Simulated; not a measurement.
From acoustic rate back to effective mass m: scattering rates of a carrier in a spherical band by Fermi's golden rule. Computed by a small Python program. Command: `OMP_NUM_THREADS=1 python calculate.py 3017060 3017061 out.jsonl scatter inv`. One thread of a shared host (Intel(R) Xeon(R) Processor @ 2.30GHz), about 0.02 s of CPU time with the checks.

For isotropic or elastic processes the rate listed is the momentum relaxation rate; for polar optical scattering the out-scattering rate W and the momentum rate W (1 - (k'/k) <cos>) differ. Transfer to upper valleys is left out, so total rates above their minima (about 0.3 eV in GaAs) are too low.

Inputs (values chosen for the exercise, modelled on GaSb): non-parabolicity alpha = 1.3 1/eV; density rho = 5610 kg/m^3; sound velocity v_l = 4260 m/s; acoustic deformation potential D_A = 7.8 eV; temperature T = 300 K; carrier energy E = 15 meV.

Crystal: polar. Band: Kane. Impurity formula: Conwell-Weisskopf. Further scattering: alloy.

Constants: k_B = 1.380649e-23 J/K; e = 1.602176634e-19 C; hbar = 1.054571817e-34 J s; m_0 = 9.1093837015e-31 kg.

Method. Kane band: hbar^2 k^2/(2 m) = E (1 + alpha E), speed v = hbar k/(m (1 + 2 alpha E)), states per spin, volume and energy g(E) = m k (1 + 2 alpha E)/(2 pi^2 hbar^2); overlap factors are set to 1. Masses are multiplied by m_0 and all formulas are in SI units. Acoustic deformation potential (elastic, equipartition, absorption and emission together): 1/tau = 2 pi k_B T D_A^2 g(E)/(hbar rho v_l^2).

Question. A run gave the result below. Find the effective mass m, known to lie between 0.028 and 0.065 m_0.

acoustic rate = 7.219564e+10 1/s

Answer.

Each step takes the trial c = (a f_b - b f_a)/(f_b - f_a), f being the result less the target and a, b, c the logarithms of the listed values; c replaces end b, the old b replaces a if the sign of f changed, and otherwise f_a is halved.

Scan of the range:
```
effective mass m (m_0)  acoustic rate (1/s)
0.0280                          4.84477e+10
0.0322                          5.97476e+10
0.0371                          7.38920e+10
0.0427                          9.12385e+10
0.0491                          1.12502e+11
0.0565                          1.38870e+11
0.0650                          1.71359e+11
```

False position (Illinois rule, in the logarithm of the input) inside the bracket:
```
step      end a      end b      trial  acoustic rate (1/s)
1     0.0322000  0.0371000  0.0364751          7.20328e+10
2     0.0371000  0.0364751  0.0365294          7.21938e+10
3     0.0371000  0.0365294  0.0365306          7.21975e+10
4     0.0365294  0.0365306  0.0365300          7.21956e+10
```

Acoustic rate rises at every point of a 13-point scan of the range (every second point is shown), so one value fits; it is bracketed by 0.0322 and 0.0371. The scan shows a pure power law with exponent 1.500, so scaling from any one row also gives the answer directly. Answer: effective mass m = 0.03653 m_0.
